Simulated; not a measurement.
Inside a calculation: Schottky barriers and band offsets from neutrality levels. Values are carried at full precision from step to step, so a last printed digit may differ when a step is redone from the rounded ones.

Pinning factor S = 1/(1 + 0.1 (eps - 1)^2); depth of the neutrality level below vacuum PhiN = chi + Eg - EN. Barrier for electrons phi_n = S (WM - PhiN) + (PhiN - chi), for holes phi_p = Eg - phi_n; effective work function PhiN + S (WM - PhiN).

Constants: e^2/(4 pi eps0) = 14.39964547 eV angstrom.

Inputs chosen for the exercise:
- Eg1 = 0.67 eV (gap of material 1, near Ge)
- chi1 = 4.04 eV (its electron affinity)
- eps1 = 16.42 (its optical dielectric constant)
- EN1 = 0.07 eV (its neutrality level above the valence top)
- WM = 5.01 eV (work function of a metal)
- Eg2 = 5.83 eV (gap of material 2, near HfO2)
- chi2 = 2.39 eV (its electron affinity)
- eps2 = 3.93 (its optical dielectric constant)
- EN2 = 3.43 eV (its neutrality level above the valence top)
- dl = 4.4 angstrom (width of the interface dipole layer)
- ei = 1.5 (its dielectric constant)

## Barrier of a metal contact

Compare with the Schottky-Mott value WM - chi (S = 1) and full pinning (S = 0).

S = 0.0404
PhiN = 4.640 eV
phi_n = 0.615 eV
phi_p = 0.055 eV
phi_n for S = 1 and S = 0 (eV): 0.970  0.600

The barrier lies 4 % of the way from the pinned to the Schottky-Mott value.

## Band offsets of two materials

Offset of the conduction edges, dEc = Ec(2) - Ec(1) = (chi1 - PhiN1) - (chi2 - PhiN2) + S (PhiN1 - PhiN2), PhiN = chi + Eg - EN, S = 1/(1 + 0.1 (eps - 1)^2) of the material with the wider gap; dEv = Ev(1) - Ev(2) = Eg2 - Eg1 - dEc.

Compare with the affinity rule (S = 1) and aligned neutrality levels (S = 0).

PhiN1, PhiN2 (eV): 4.640  4.790

S = 0.5381
dEc = 1.719 eV
dEv = 3.441 eV
dEc for S = 1 and S = 0 (eV): 1.650  1.800

As a gate insulator on material 1, material 2 should offer 1 eV at each edge; it does at both (smaller barrier 1.72 eV, for electrons).

## The density of gap states that S implies

S and PhiN are those of material 1, from the metal contact. In the picture of a dipole layer, S = 1/(1 + 4 pi (e^2/4 pi eps0) D dl/ei) with D states per area and energy. The charge in the gap states is D (WM - PhiN) S electrons missing per area, and the dipole step is (1 - S)(WM - PhiN). 1 angstrom^-2 = 1e16 cm^-2.

D = 4.480e+14 1/(cm^2 eV)
electrons missing from the gap states (negative: in excess) = 6.69e+12 cm^-2
dipole step = 0.355 eV

A surface holds about 1e15 atoms per cm^2, so 0.7 % of an electron per atom makes this step.

## Checks

- Offset for S = 1 against the difference of the affinities (eV): both 1.650.

A small program; command `OMP_NUM_THREADS=1 python calculate.py 1881074 1881075 out.jsonl`; about 0.01 s on one thread of a shared Intel(R) Xeon(R) Processor @ 2.30GHz.
